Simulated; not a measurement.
Inside a calculation. Model: Ellingham lines: oxide stability, oxygen pressures, gas ratios and reactions at interfaces. Computed by a small Python program that keeps every step. Command: `OMP_NUM_THREADS=1 python calculate.py 3018834 3018835 out.jsonl elling walk`. One thread of a shared host (Intel(R) Xeon(R) Processor @ 2.30GHz), about 0.01 s of CPU time with the checks. Intermediate numbers are printed to about 5 digits and carried at full precision; extremes and crossings named in words are read from the listed rows.

dG = dH - T dS with constant dH and dS, pure solids at unit activity unless said otherwise, pressures in bar. The gas reaction is 2 CO + O2 -> 2 CO2. Melting, changes of phase, lower oxides and carbides, which would bend or add lines, are left out.

Inputs (values chosen for the exercise, modelled on WO2 (oxide 1) and SiO2 (oxide 2)): dH of oxide 1 = -584.5 kJ/mol O2; dS of oxide 1 = -173 J/(mol K); dH of oxide 2 = -911.2 kJ/mol O2; dS of oxide 2 = -179 J/(mol K); dH of the gas reaction = -565 kJ/mol O2; dS of the gas reaction = -174 J/(mol K); metal atoms per O2 in oxide 1, n = 1; activity of metal 1 in an alloy = 0.00068; temperature T = 825 K; gas ratio supplied, reducing over oxidising = 2.1; dH of 2 C + O2 -> 2 CO = -223 kJ/mol O2; dS of 2 C + O2 -> 2 CO = 175 J/(mol K).

Reactions per mole of O2: W + O2 -> oxide 1; Si + O2 -> oxide 2. Gas buffer: CO/CO2.

Constants: R = 8.314462618 J/(mol K).

## Free energies and dissociation pressures

dG = dH - T dS; metal and oxide coexist at log10 p(O2) = dG/(R T ln 10).

dG of oxide 1 = -441.775 kJ/mol O2

dG of oxide 2 = -763.525 kJ/mol O2

log10 p(O2) of oxide 1 = -27.970

log10 p(O2) of oxide 2 = -48.341

Oxide 2 lies lower, so its metal takes oxygen from the other oxide. Such pressures are far below any vacuum and are set only by buffers.

## Displacement at an interface

Metal 2 + oxide 1 -> metal 1 + oxide 2 has dG_x = dG_2 - dG_1 per mole of O2 moved. With metal 1 dissolved at activity a the reaction gains n R T ln a; it is at equilibrium for log10 a* = -dG_x/(n R T ln 10). The lines cross at T_x = (dH_2 - dH_1)/(dS_2 - dS_1).

dG_x, pure metals = -321.75 kJ/mol O2

dG_x at the activity a = -371.78 kJ/mol O2

log10 a* = 20.371

Crossing temperature T_x: none between 300 and 2500 K

Metal 2 reduces oxide 1 at any activity of metal 1 up to 1, since a* is not below 1: an interlayer of oxide 2 grows. Compounds of the two metals and mixed oxides are left out and can change the verdict.

## The gas buffer

log10 p(O2) of the gas = dG_gas/(R T ln 10) - 2 log10(ratio); an oxide is in equilibrium with the ratio log10 r* = (dG_gas - dG_oxide)/(2 R T ln 10).

dG of the gas reaction = -421.45 kJ/mol O2

log10 p(O2) of the gas = -27.328

log10 r* of oxide 1 = 0.64342

log10 r* of oxide 2 = 10.829

The gas oxidises both metals. The window for selective oxidation is 10.19 decades of the ratio wide. Caution: at 1 bar of CO this gas lies below the carbon line and would drop soot, so the ratio cannot be held.

## Temperature at which the supplied gas reduces oxide 1; reduction by carbon

With r* the gas ratio in equilibrium with oxide 1 (a higher ratio reduces it), r* = ratio at T_r = (dH_gas - dH_1)/(dS_gas - dS_1 + 2 R ln ratio), given only if between 300 and 2500 K. Carbon reduces oxide 1 at 1 bar of CO above T_C = (dH_C - dH_1)/(dS_C - dS_1); log10 p(CO) at T = (dG_1 - dG_C)/(2 R T ln 10).

T_r: 1720 K

T_C = 1038.8 K

log10 p(CO) = -2.3553

The CO line falls with T because the reaction makes gas, while oxide lines rise, so they cross. Pumping CO down to 1e-6 bar lowers T_C to 626 K, where kinetics, not equilibrium, decide.

## The diagram

dG = dH - T dS for each reaction; the gas line is dG_gas - 2 R T ln(ratio), that is R T ln p(O2) of the supplied gas; the ratio in equilibrium with an oxide is log10 r* = (dG_gas - dG_oxide)/(2 R T ln 10).

Lines (kJ/mol O2):
```
T (K)  oxide 1  oxide 2  supplied gas  log10 r* 1  log10 r* 2
500    -498.00  -821.70       -484.17      1.0447      17.953
650    -472.05  -794.85       -459.92      0.8096      13.780
800    -446.10  -768.00       -435.67      0.6627      11.171
950    -420.15  -741.15       -411.42      0.5622       9.387
1100   -394.20  -714.30       -387.17      0.4891       8.089
1250   -368.25  -687.45       -362.92      0.4335       7.103
1400   -342.30  -660.60       -338.67      0.3899       6.328
1600   -307.70  -624.80       -306.34      0.3444       5.520
```

Oxide 1 is stable in the supplied gas at all these T. Oxide 2 is stable in the supplied gas at all these T. The gap of log10 r* between the oxides goes from 16.9 to 5.2 decades: it is the difference in dG over 2 R T ln 10. Caution: where the gas line lies below dH_C - T dS_C, the line of 2 C + O2 -> 2 CO, as it does in the colder rows at least, a gas at 1 bar of CO would drop soot.

Checks made by the program: the equilibrium ratio against the equilibrium constant of the reduction (relative difference below 1e-10).
